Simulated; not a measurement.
Worked calculation: low-temperature mobility of a two-dimensional electron gas with static screening. Computed by a small Python program that keeps every step. Command: `OMP_NUM_THREADS=1 python calculate.py 3013426 3013427 out.jsonl twodeg walk`. One thread of a shared host (Intel(R) Xeon(R) Processor @ 2.30GHz), about 0.01 s of CPU time with the checks. Intermediate numbers are printed to about 7 digits and carried at full precision; extremes and crossings named in words are read from the listed rows.

One subband is filled, the gas is degenerate and scatters at the Fermi circle; one permittivity serves on both sides of the interface. All formulas are in SI units, masses times m_0. Piezoelectric and polar phonons are left out, and n_s is taken as set by a gate, independent of N_i.

Inputs (values chosen for the exercise, modelled on a GaAs heterojunction): in-plane mass m = 0.0679 m_0; mass across the layer m_z = 0.0651 m_0; permittivity eps = 12.7; valley degeneracy g_v = 1; sheet density n_s = 2.6e+12 1/cm^2; depletion charge N_d = 2.6e+10 1/cm^2; roughness height Delta = 0.49 nm; correlation length Lambda = 1.8 nm; remote charge density N_i = 9e+10 1/cm^2; distance d of the charges from the interface = 25 nm; density rho = 5320 kg/m^3; sound velocity v_l = 5370 m/s; deformation potential D_A = 12 eV; temperature T = 20 K.

Wave function: Fang-Howard. Roughness spectrum: Gaussian.

Constants: m_0 = 9.1093837015e-31 kg; e = 1.602176634e-19 C; eps_0 = 8.8541878128e-12 F/m; hbar = 1.054571817e-34 J s; k_B = 1.380649e-23 J/K.

## Fermi circle, screening and layer thickness

k_F = sqrt(2 pi n_s/g_v); E_F = hbar^2 k_F^2/(2 m); q_TF = g_v m e^2/(2 pi eps eps_0 hbar^2); Fang-Howard parameter b = [12 m_z e^2 (N_d + 11 n_s/32)/(eps eps_0 hbar^2)]^(1/3), mean depth 3/b; effective field F = e (N_d + n_s/2)/(eps eps_0).

k_F = 0.4041817 1/nm

E_F = 91.66560 meV

q_TF = 0.2020668 1/nm

b = 0.5121679 1/nm

mean depth = 5.857454 nm

effective field F = 0.1889302 MV/cm

q_TF/(2 k_F) = 0.25: screening is weak for back-scattering. Caution: E_F exceeds 1.1 (hbar^2 e^2 F^2/2 m_z)^(1/3), of the order of the first subband spacing (1.75 times that in a triangular well, less with self-consistent band bending), so a second subband may fill.

## The integrands at a few angles

Form factors with u = q/b: screening G(q) = [1 + 9u/8 + 3u^2/8]/(1 + u)^3, remote charge P(q) = exp(-q d)/(1 + u)^3. Dielectric function eps(q) = 1 + q_TF G(q)/q, with q = 2 k_F sin(theta/2). Roughness: <|U|^2> = (e F)^2 S(q), S = pi Delta^2 Lambda^2 exp(-q^2 Lambda^2/4). Remote charges: <|U|^2> = N_i [e^2 P(q)/(2 eps eps_0 q)]^2. The last two columns are (m/(pi hbar^3)) <|U|^2>/eps(q)^2.

Integrands (1e9/(s rad)):
```
theta (degrees)   q (1/nm)          G    eps(q)  roughness  remote charges
5                0.0352603  0.8838302  6.064978    10.2093    4.951216e+02
15               0.1055126  0.7112923  2.362193    66.7643    5.267133e+00
30               0.2092198  0.5447343  1.526110   155.7833    7.079995e-03
60               0.4041817  0.3703943  1.185175   234.4545    4.373157e-08
90               0.5715992  0.2873535  1.101583   237.7507    2.141025e-12
135              0.7468303  0.2314420  1.062620   211.8988    8.590297e-17
180              0.8083633  0.2164399  1.054104   199.2758    2.580568e-18
```

## Interface roughness

1/tau_t = (m/(pi hbar^3)) int_0^pi (1 - cos theta) <|U|^2>/eps(q)^2 dtheta; the quantum rate 1/tau_q drops the factor (1 - cos theta); 200 Gauss-Legendre points in s with theta = pi s^2, s from 0 to 1; mu = e tau_t/m.

tau_t, roughness = 1.482391 ps

tau_q, roughness = 1.650906 ps

roughness mobility = 38398.52 cm^2/(V s)

tau_t/tau_q, roughness = 0.8979257

k_F Lambda = 0.73: the roughness is short against the Fermi wavelength and scatters through large angles.

## Remote charges

The formulas are those given above.

tau_t, charges = 3682.220 ps

tau_q, charges = 5.405423 ps

remote-charge mobility = 9.538088e+07 cm^2/(V s)

tau_t/tau_q, charges = 681.2085

With D = d + 3/b = 30.9 nm, k_F D = 12.47 and q_TF D = 6.24. When both are large, only small angles survive the factor exp(-2 q D) and tau_t/tau_q tends to (2 k_F D)^2, here 622, close to the computed ratio.

## Acoustic phonons

Unscreened deformation potential in equipartition: 1/tau = m D_A^2 k_B T I/(rho v_l^2 hbar^3), I = int |psi|^4 dz = 3 b/16 for the Fang-Howard function (used for both wave-function options); mu = e tau/m. Bloch-Grueneisen temperature T_BG = 2 hbar v_l k_F/k_B.

acoustic mobility = 768725.6 cm^2/(V s)

T_BG = 33.15689 K

Caution: T is below the Bloch-Grueneisen temperature T_BG, so equipartition fails: the acoustic mobility is only a lower bound and the acoustic share of 1/mu is overstated.

## All together

At the Fermi circle the rates add, so 1/mu is the sum; sheet resistance 1/(n_s e mu); mean free path hbar k_F mu/e; the quantum time adds the rates 1/tau_q, with the isotropic acoustic rate e/(m mu).

Mobilities:
```
process           mu (cm^2/(V s))  share of 1/mu (%)
roughness                38398.52           95.20605
remote charges       9.538088e+07         0.03832813
acoustic phonons         768725.6           4.755625
```

mobility mu = 36557.71 cm^2/(V s)

sheet resistance = 65.66550 ohm

mean free path = 972.5711 nm

Dingle ratio tau_t/tau_q = 1.163530

The largest single share of 1/mu (95 %) belongs to roughness: the field presses the gas against the interface, and the rate goes as F^2. The Dingle ratio of 1.16 marks mostly large-angle scattering.

Checks made by the program: angular integral against adaptive quadrature (relative difference below 1e-10).
